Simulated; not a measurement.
p-channel MOS with a buried SiGe layer: buried and surface channels: one step of the calculation.

Gate, insulator, undoped silicon cap (tc), undoped SiGe layer (tw), n-type body with full ionisation. One permittivity for all semiconductor layers. u is the upward band bending at the top of the SiGe layer, where the buried holes p2 sit as a sheet; the surface holes p1 sit at the insulator. Each sheet is one two-dimensional band: p = D Vt ln(1 + exp(eta)), D = m m0 q/(pi hbar^2). E0 = Eg - Vt ln(Nc/Nd) is the height of the Fermi level above the valence edge in the neutral body. Cox = eps0 eox/tox.

Task. New u. Depletion below the SiGe: u - Vt = q Nd W^2/(2 eps0 eps_r) + q Nd W tw/(eps0 eps_r); N_dep = Nd W; eta2 = (u + kv x - Eq - E0)/Vt; us = u + q (N_dep + p2) tc/(eps0 eps_r); eta1 = (us - Eq - E0)/Vt; Vg = Vfb - us - q (N_dep + p1 + p2)/Cox. Newton step u(new) = u - (Vg(u) - Vg)/s, s = dVg/du by central differences over 1e-6 V.

Values chosen for this exercise; band and dielectric values close to those of silicon: temperature T = 350 K; band gap Eg = 1.12 eV; relative permittivity eps_r = 11.5; conduction-band density of states at T Nc = 3.54e19 cm^-3; relative permittivity of the gate insulator (close to hafnium oxide) eox = 22.3; insulator thickness tox = 6.6 nm; donor density of the body below the channel Nd = 3e16 cm^-3; flat-band voltage Vfb = 0.59 V; germanium fraction of the buried layer x = 0.39; valence-band offset per unit of x kv = 0.79 eV; silicon cap thickness tc = 2 nm; thickness of the SiGe layer tw = 7.7 nm; density-of-states mass of holes at the surface m1 = 0.46 m0; density-of-states mass of holes in the SiGe m2 = 0.25 m0; quantisation energy, taken equal in both channels Eq = 0.02 eV; gate voltage Vg = -0.25 V.

Constants: q = 1.602176634e-19 C, kB = 1.380649e-23 J/K, hbar = 1.054571817e-34 J s, m0 = 9.1093837015e-31 kg, Vt = kB T/q, eps0 = 8.8541878128e-14 F/cm where lengths are in cm. Results are converted to the units shown.

u after iteration 2 = 0.62549664 V

Give: W; N_dep; p2; us; p1; Vg(u); s; u after iteration 3.

Result.

W = 151.31 nm
N_dep = 4.5392e11 cm^-2
p2 = 2.5659e12 cm^-2
us = 0.72053 V
p1 = 6.2323e9 cm^-2
Vg(u) = -0.29259 V
s = -6.0130
u after iteration 3 = 0.61841 V

Range of the model: Fixed quantisation energies and sheet charges are rough: real levels rise with the field, and thin caps let the two channels merge.

A small program, `OMP_NUM_THREADS=1 python calculate.py 2042069 2042070 out.jsonl`; Intel Xeon 2.30GHz, shared host, one thread, about 0.02 s.
